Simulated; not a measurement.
Gas equilibrium in the Si-H-Cl system over solid silicon: deposition, etching and selectivity. From equilibrium yield back to source per H2 in the feed y_s. Computed by a small Python program. Command: `OMP_NUM_THREADS=1 python calculate.py 3028286 3028287 out.jsonl sicl inv`. One thread of a shared host (Intel(R) Xeon(R) Processor @ 2.30GHz), about 0.6 s of CPU time with the checks.

Ideal gas over pure silicon; species H2, HCl, SiCl4, SiHCl3, SiH2Cl2, SiCl2; Cl2 and SiH4 are negligible. Pressures in bar.

Inputs (values chosen for the exercise, modelled on the Si-H-Cl system): temperature T = 1210 K; pressure p = 0.3 bar; HCl per H2 in the feed y_h = 0; start: log10 p(HCl)/bar = -1.5; largest number of steps = 60.

Silicon source: SiHCl3.

dH of formation from Si, H2, Cl2 (kJ/mol): HCl -94.63, SiCl4 -656.7, SiHCl3 -499.9, SiH2Cl2 -326.8, SiCl2 -170.7

dS of formation (J/(mol K)): HCl 6.15, SiCl4 -128, SiHCl3 -101, SiH2Cl2 -92.8, SiCl2 36.7

Constants: R = 8.314462618 J/(mol K).

Method:
- Per H2: Cl = 3 y_s + y_h, H = 2 + 1 y_s + y_h, Si = y_s. Cl/H is conserved; Si/Cl is not.
- K_i = exp[-(dH_i - T dS_i)/(R T)]. Eliminating Cl2 with HCl, a species SiH_a Cl_c has p = K_i K_HCl^(-c) p(HCl)^c p(H2)^((a - c)/2) =: Q_i p(HCl)^c p(H2)^((a - c)/2).
- Two unknowns: for a trial p(HCl), p(H2) follows from the sum of pressures = p; the residual is r = log10[(sum c p)/(2 p(H2) + sum a p)] - log10(Cl/H), the sums running over all species with c chlorine and a hydrogen atoms, HCl included.
- Newton steps in log10 p(HCl) with a backward difference of 1e-6; where no p(H2) fits (a dash) the trial is lowered by 0.5 and later steps stay below it, by halving; the larger root for p(H2) is taken; stop at |r| < 1e-10.
- (Si/Cl) in equilibrium = sum of silicon species/(sum c p). Yield = 1 - (Si/Cl)eq/(Si/Cl)feed: positive for deposition, negative for etching. The feed is at the boundary when y_s/(Cl per H2) equals the equilibrium ratio.

Problem. A run gave the result below. Find the source per H2 in the feed y_s, known to lie between 0.0024 and 0.0084.

equilibrium yield = 0.7756945

Solution.

Each step takes the trial c = (a f_b - b f_a)/(f_b - f_a), f being the result less the target and a, b, c the logarithms of the listed values; c replaces end b, the old b replaces a if the sign of f changed, and otherwise f_a is halved.

Scan of the range:
```
source per H2 in the feed y_s  equilibrium yield
0.00240                                 0.886888
0.00296                                 0.857444
0.00364                                 0.822694
0.00449                                 0.781761
0.00553                                 0.736183
0.00682                                 0.686566
0.00840                                 0.635085
```

False position (Illinois rule, in the logarithm of the input) inside the bracket:
```
step       end a       end b       trial  equilibrium yield
1     0.00449000  0.00553000  0.00461626           0.775957
2     0.00553000  0.00461626  0.00462176           0.775706
3     0.00553000  0.00462176  0.00462222           0.775684
4     0.00462176  0.00462222  0.00462200           0.775695
```

Equilibrium yield falls at every point of a 13-point scan of the range (every second point is shown), so one value fits; it is bracketed by 0.00449 and 0.00553. Answer: source per H2 in the feed y_s = 0.004622.
